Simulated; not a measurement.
# Inputs raised by 10 %, one at a time

Model: low-temperature mobility of a two-dimensional electron gas with static screening. Computed by a small Python program. Command: `OMP_NUM_THREADS=1 python calculate.py 3013176 3013177 out.jsonl twodeg sens`. One thread of a shared host (Intel(R) Xeon(R) Processor @ 2.30GHz), about 0.05 s of CPU time with the checks.

One subband is filled, the gas is degenerate and scatters at the Fermi circle; one permittivity serves on both sides of the interface. All formulas are in SI units, masses times m_0. Piezoelectric and polar phonons are left out, and n_s is taken as set by a gate, independent of N_i.

Inputs (values chosen for the exercise, modelled on a GaAs heterojunction):
```
quantity                                        value    unit
in-plane mass m                                 0.068     m_0
mass across the layer m_z                      0.0686     m_0
permittivity eps                                 12.8       -
valley degeneracy g_v                               1       -
sheet density n_s                             4.4e+11  1/cm^2
depletion charge N_d                          5.9e+10  1/cm^2
roughness height Delta                           0.41      nm
correlation length Lambda                         7.9      nm
remote charge density N_i                     6.9e+11  1/cm^2
distance d of the charges from the interface      3.2      nm
density rho                                      5320  kg/m^3
sound velocity v_l                               5370     m/s
deformation potential D_A                          10      eV
temperature T                                      60       K
```

Wave function: ideal sheet. Roughness spectrum: Gaussian.

Constants: m_0 = 9.1093837015e-31 kg; e = 1.602176634e-19 C; eps_0 = 8.8541878128e-12 F/m; hbar = 1.054571817e-34 J s; k_B = 1.380649e-23 J/K.

Method:
- k_F = sqrt(2 pi n_s/g_v); E_F = hbar^2 k_F^2/(2 m); q_TF = g_v m e^2/(2 pi eps eps_0 hbar^2); Fang-Howard parameter b = [12 m_z e^2 (N_d + 11 n_s/32)/(eps eps_0 hbar^2)]^(1/3), mean depth 3/b; effective field F = e (N_d + n_s/2)/(eps eps_0).
- Form factors of a sheet of zero thickness: G(q) = 1, P(q) = exp(-q d). Dielectric function eps(q) = 1 + q_TF G(q)/q, with q = 2 k_F sin(theta/2).
- Roughness: <|U|^2> = (e F)^2 S(q), S = pi Delta^2 Lambda^2 exp(-q^2 Lambda^2/4).
- 1/tau_t = (m/(pi hbar^3)) int_0^pi (1 - cos theta) <|U|^2>/eps(q)^2 dtheta; the quantum rate 1/tau_q drops the factor (1 - cos theta); 200 Gauss-Legendre points in s with theta = pi s^2, s from 0 to 1; mu = e tau_t/m.
- Remote charges: <|U|^2> = N_i [e^2 P(q)/(2 eps eps_0 q)]^2.
- Unscreened deformation potential in equipartition: 1/tau = m D_A^2 k_B T I/(rho v_l^2 hbar^3), I = int |psi|^4 dz = 3 b/16 for the Fang-Howard function (used for both wave-function options); mu = e tau/m. Bloch-Grueneisen temperature T_BG = 2 hbar v_l k_F/k_B.
- At the Fermi circle the rates add, so 1/mu is the sum; sheet resistance 1/(n_s e mu); mean free path hbar k_F mu/e; the quantum time adds the rates 1/tau_q, with the isotropic acoustic rate e/(m mu).

Runs; columns: (1) input moved; (2) from; (3) to; (4) mobility mu (cm^2/(V s)); (5) remote-charge mobility (cm^2/(V s)); (6) Dingle ratio tau_t/tau_q; (7) sheet resistance (ohm):
```
(1)                                                    (2)       (3)   (4)   (5)    (6)   (7)
base run                                                 -         -  5678  5816  3.731  2498
permittivity eps                                      12.8     14.08  6259  6414  3.916  2266
sheet density n_s (1/cm^2)                         4.4e+11  4.84e+11  6358  6541  3.975  2028
depletion charge N_d (1/cm^2)                      5.9e+10  6.49e+10  5674  5816  3.729  2500
remote charge density N_i (1/cm^2)                 6.9e+11  7.59e+11  5173  5287  3.737  2742
distance d of the charges from the interface (nm)      3.2      3.52  6517  6699  4.058  2177
deformation potential D_A (eV)                          10        11  5667  5816  3.725  2503
temperature T (K)                                       60        66  5673  5816  3.728  2501
```

Exponents ln(y'/y) / ln(x'/x):
```
input                                         mobility mu  remote-charge mobility  Dingle ratio tau_t/tau_q  sheet resistance
permittivity eps                                    1.021                   1.026                     0.507            -1.021
sheet density n_s                                   1.187                   1.233                     0.666            -2.187
depletion charge N_d                               -0.007                   0.000                    -0.005             0.007
remote charge density N_i                          -0.977                  -1.000                     0.017             0.977
distance d of the charges from the interface        1.445                   1.483                     0.882            -1.445
deformation potential D_A                          -0.021                   0.000                    -0.015             0.021
temperature T                                      -0.010                   0.000                    -0.007             0.010
```

Which inputs matter most for each result?

Among the inputs moved here: mobility mu answers most in size to distance d of the charges from the interface (exponent +1.445), next to sheet density n_s (+1.187). Remote-charge mobility answers most in size to distance d of the charges from the interface (exponent +1.483), next to sheet density n_s (+1.233); its exponent is below 0.0005 for depletion charge N_d, deformation potential D_A, temperature T. Its exponent -1.000 in remote charge density N_i: each charge scatters on its own. Dingle ratio tau_t/tau_q answers most in size to distance d of the charges from the interface (exponent +0.882), next to sheet density n_s (+0.666). Sheet resistance answers most in size to sheet density n_s (exponent -2.187), next to distance d of the charges from the interface (-1.445).

Caution (all rows): k_B T exceeds a quarter of E_F, so scattering at the Fermi circle alone and zero-temperature screening are rough.
